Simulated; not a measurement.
Silicon, its oxide and volatile SiO: active and passive oxidation, oxide removal in vacuum and hydrogen: one step, computed by a small program. Command: `OMP_NUM_THREADS=1 python calculate.py 3009646 3009647 out.jsonl sioeq walk`. One thread of a shared host (Intel(R) Xeon(R) Processor @ 2.30GHz), about 0.01 s of CPU time with the checks.

Ideal gases, pure solids, standard pressure 1e5 Pa; N_Si = 49.9 atoms/nm^3, N_ox = 22.1 SiO2/nm^3, masses SiO 44.085 u and O2 31.998 u.

Problem. SiO pressure over Si and SiO2. At the Si/SiO2 contact p_eq(SiO) = 1e5 Pa x exp[-(dH - T dS)/(2 R T)]. Free evaporation: flux = alpha p_eq/sqrt(2 pi M k_B T); two SiO remove one SiO2, so the oxide thins at flux/(2 N_ox).

Inputs (values chosen for the exercise, modelled on the Si-O-H system):

| quantity | value | unit |
|---|---|---|
| dH of Si + SiO2 -> 2 SiO(g) | 694.2 | kJ/mol |
| dS of Si + SiO2 -> 2 SiO(g) | 341 | J/(mol K) |
| temperature T | 1300 | K |
| oxide thickness d | 1.9 | nm |
| evaporation coefficient alpha of SiO | 0.0027 | - |

Constants: R = 8.314462618 J/(mol K); u = 1.6605390666e-27 kg; k_B = 1.380649e-23 J/K.

Give: p_eq(SiO); evaporation flux; thinning rate; time to remove the oxide in vacuum.

Solution.

p_eq(SiO) = 0.9109 Pa

evaporation flux = 27.07 1/(nm^2 s)

thinning rate = 0.6124 nm/s

time to remove the oxide in vacuum = 3.103 s

p_eq rises a decade for each 93 K. Caution: real oxides go by voids that nucleate and spread, which takes longer than uniform thinning.
